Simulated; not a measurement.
Worked calculation: sublimation growth of silicon carbide: vapour species, transport through an inert gas, growth rate and heat balance. Computed by a small Python program that keeps every step. Command: `OMP_NUM_THREADS=1 python calculate.py 3120025 3120026 out.jsonl pvt walk`. One thread of a shared host (Intel(R) Xeon(R) Processor @ 2.30GHz), about 0.01 s of CPU time with the checks. Intermediate numbers are printed to about 7 digits and carried at full precision; extremes and crossings named in words are read from the listed rows.

One-dimensional transport from source to seed; both surfaces are in equilibrium with SiC and carbon. Silicon is in excess in the vapour, so the carbon flux sets the growth. Molar volume of SiC 12.47 cm^3/mol; masses 28.09, 68.18 and 52.11 g/mol for Si, Si2C and SiC2.

Inputs (values chosen for the exercise, of the order of those over SiC in contact with graphite): A(Si) = 12.79; B(Si) = 27460 K; A(Si2C) = 14.86; B(Si2C) = 34170 K; A(SiC2) = 15.14; B(SiC2) = 34120 K; seed temperature T = 2320 K; source less seed temperature = 24 K; gap L = 3.3 cm; inert gas pressure p = 1900 Pa; diffusivity at 273 K and 1e5 Pa = 0.11 cm^2/s; temperature exponent of D = 1.68; sticking coefficient alpha = 0.55; thermal conductivity of the crystal = 0.29 W/(cm K); heat released per mole of SiC = 602 kJ/mol; boule length = 1.2 cm.

Constants: k_B = 1.380649e-23 J/K; u = 1.6605390666e-27 kg; N_A = 6.02214076e+23 1/mol.

## Vapour at seed and source

log10(p_i/Pa) = A_i - B_i/T. Si/C = (p_Si + 2 p_Si2C + p_SiC2)/(p_Si2C + 2 p_SiC2); the carbon carried is p_Si2C + 2 p_SiC2.

pressures at the seed (Pa): Si 8.990692, Si2C 1.353791, SiC2 2.710837

pressures at the source (Pa): Si 11.88456, Si2C 1.91582, SiC2 3.83430

Si/C in the vapour at the seed = 2.126660

total at the source = 17.63468 Pa

ratio of carbon carried, source over seed = 1.414577

Si is the main species at the seed.

## Transport and growth rate

D = D0 (T_m/273)^n (1e5/p) at the mean temperature T_m. Flux of species i: J_i = (p_source - p_seed)/(R_d + R_i), R_d = k_B T_m L/D, R_i = 2 sqrt(2 pi m_i k_B T_m)/alpha for the two surfaces. Growth rate = (J_Si2C + 2 J_SiC2) V_m/N_A. Excess silicon = (J_Si + 2 J_Si2C + J_SiC2)/(J_Si2C + 2 J_SiC2) - 1.

D = 212.6522 cm^2/s

R_d/R_i for SiC2 = 103.8503

fluxes (1/(cm^2 s)): Si 5.751254e+15, Si2C 1.112618e+15, SiC2 2.227104e+15

growth rate = 0.004149786 mm/h

excess silicon per SiC grown = 0.8329284

time for the boule at this rate = 2891.716 h

Diffusion through the gas limits the rate. These fluxes carry 0.83 silicon atoms per SiC beyond what growth needs; they must escape or react with the walls, and the source is left rich in carbon.

## Self-heating of the growth face

The heat of growth q = rate x heat/V_m must flow back through the boule and raises its face by q h/k. With the back of the boule held at T, the face sits at T + x where x = q(T + x, dT - x) h/k; other heat flows are left out.

heat of growth at the first rate = 0.005564847 W/cm^2

rise of the face x = 0.02300837 K

rate with self-heating = 0.004146436 mm/h

loss of rate = 0.08071527 %

## Pressure as the throttle

The formulas are those given above.

Against the inert gas pressure:
```
p (Pa)    D (cm^2/s)  R_d/R_i for SiC2   rate (mm/h)
10      4.040391e+04      5.465805e-01  2.766201e-01
30      1.346797e+04      1.639741e+00  1.631696e-01
100     4.040391e+03      5.465805e+00  6.701878e-02
300     1.346797e+03      1.639741e+01  2.497563e-02
1000    4.040391e+02      5.465805e+01  7.815601e-03
3000    1.346797e+02      1.639741e+02  2.637684e-03
10000   4.040391e+01      5.465805e+02  7.947739e-04
30000   1.346797e+01      1.639741e+03  2.652569e-04
80000   5.050489e+00      4.372644e+03  9.951032e-05
```

The exponent d ln(rate)/d ln p is -0.48 between the first rows and -1.00 between the last; R_d equals R_i at p = 18 Pa. At 8e4 Pa the rate is 0.013 of that at 1000 Pa, which is why a high pressure can hold growth back during heat-up. Rows with p below a few times 18 Pa, the vapour pressure of the source, are outside the dilute model.

Checks made by the program: small-dT limit of the rate against the derivative of the pressures (relative difference 7e-06).
